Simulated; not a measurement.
Hueckel theory of the pi electrons, for the molecule c1ccc2occc2c1 (SMILES; centres numbered as the heavy atoms are written), step by step. Computed by a small Python program that keeps every step. Settings: charge = 0. Command: `OMP_NUM_THREADS=1 python calculate.py 27295 27296 out.jsonl` (the two numbers bound the seeds that draw the settings). One thread of a shared host (Intel(R) Xeon(R) Processor @ 2.60GHz), about 0.01 s of CPU time with the checks.

## The Hueckel matrix

Centres:
```
centre  z_r, pi electrons of the neutral centre        h
1C                                            1  0.00000
2C                                            1  0.00000
3C                                            1  0.00000
4C                                            1  0.00000
5O                                            2  2.12000
6C                                            1  0.00000
7C                                            1  0.00000
8C                                            1  0.00000
9C                                            1  0.00000
```

Bonds:
```
i  j        k
1  2        1
2  3        1
3  4        1
4  5  0.68000
5  6  0.68000
6  7        1
7  8        1
8  9        1
9  1        1
8  4        1
```

H_rr = alpha + h_r beta, H_rs = k_rs beta for bonded centres.

Hueckel matrix in units of beta (H = alpha + beta A), lower triangle:
```
         1C       2C       3C       4C       5O       6C       7C       8C
1C  0.00000
2C  1.00000  0.00000
3C  0.00000  1.00000  0.00000
4C  0.00000  0.00000  1.00000  0.00000
5O  0.00000  0.00000  0.00000  0.68000  2.12000
6C  0.00000  0.00000  0.00000  0.00000  0.68000  0.00000
7C  0.00000  0.00000  0.00000  0.00000  0.00000  1.00000  0.00000
8C  0.00000  0.00000  0.00000  1.00000  0.00000  0.00000  1.00000  0.00000
9C  1.00000  0.00000  0.00000  0.00000  0.00000  0.00000  0.00000  1.00000

         9C
9C  0.00000
```

## Orbitals

pi electrons, sum of z_r less the charge = 10

Diagonalise; E = alpha + x beta with beta < 0, so the largest x are filled first; degenerate levels share their electrons. P = sum n_i c_ri c_si; each orbital has its largest coefficient positive (the first on a tie).

x values: 2.66985  1.93321  1.36655  0.92043  0.63495  -0.77452  -1.05149  -1.43546  -2.14353

occupations: 2.00000  2.00000  2.00000  2.00000  2.00000  0.00000  0.00000  0.00000  0.00000

coefficients:
```
        MO1       MO2       MO3       MO4       MO5       MO6       MO7       MO8
1C  0.08392  -0.40075  -0.24009   0.53039   0.04615   0.00992   0.54033   0.30482
2C  0.09568  -0.35539  -0.46031   0.08085   0.38964  -0.40549  -0.14051  -0.46382
3C  0.17152  -0.28629  -0.38895  -0.45597   0.20125   0.30413  -0.39258   0.36098
4C  0.36226  -0.19807  -0.07121  -0.50054  -0.26185   0.16993   0.55331  -0.05434
5O  0.78949   0.46073  -0.18991   0.22164  -0.13614  -0.17312  -0.14491   0.08758
6C  0.27613   0.07151   0.28163   0.10955   0.55916   0.56697   0.12256  -0.40357
7C  0.20036  -0.17505   0.51400  -0.04989   0.44761  -0.32141  -0.03033   0.51976
8C  0.25881  -0.40992   0.42078  -0.15546  -0.27495  -0.31803  -0.09067  -0.34252
9C  0.12837  -0.41934   0.13222   0.40733  -0.36034   0.39780  -0.42764   0.02626

         MO9
1C   0.32605
2C  -0.30824
3C   0.33466
4C  -0.40912
5O   0.04551
6C   0.12380
7C  -0.29631
8C   0.51135
9C  -0.39067
```

charge and bond-order matrix P, lower triangle:
```
          1C        2C        3C        4C        5O        6C        7C       8C
1C   1.01744
2C   0.64366   1.01140
3C  -0.02009   0.67749   1.02215
4C  -0.30138  -0.00933   0.64414   0.98929
5O   0.07697  -0.07182  -0.10217   0.26595   1.87858
6C   0.02161   0.19618  -0.04014  -0.27088   0.29124   0.97067
7C  -0.08449   0.03030  -0.00522  -0.04317  -0.18414   0.86477   1.07566
8C  -0.02035  -0.28589   0.02728   0.58960  -0.12293  -0.02023   0.44916  1.02367
9C   0.69298  -0.01404  -0.33522   0.02123   0.04475  -0.22833  -0.02904  0.59300

         9C
9C  1.01114
```

## Energy, charges, bond orders

E = sum n x; q_r = z_r - P_rr; bond order p = P_rs; free valence = sqrt(3) - sum of p over the bonds of the atom.

pi energy = 10 alpha + this times beta = 15.05000

pi charges: 1C -0.01744, 2C -0.01140, 3C -0.02215, 4C 0.01071, 5O 0.12142, 6C 0.02933, 7C -0.07566, 8C -0.02367, 9C -0.01114

Bond orders and lengths from R = 1.517 - 0.180 p (angstrom, C-C alone):
```
bond        p        R
1-2   0.64366  1.40114
2-3   0.67749  1.39505
3-4   0.64414  1.40105
4-5   0.26595        -
5-6   0.29124        -
6-7   0.86477  1.36134
7-8   0.44916  1.43615
8-9   0.59300  1.41026
9-1   0.69298  1.39226
8-4   0.58960  1.41087
```

free valence of the carbons: 1C 0.39541, 2C 0.41090, 3C 0.41042, 4C 0.23236, 6C 0.57603, 7C 0.41812, 8C 0.10029, 9C 0.44606

gap between the highest filled and the next level = 1.40947 |beta|
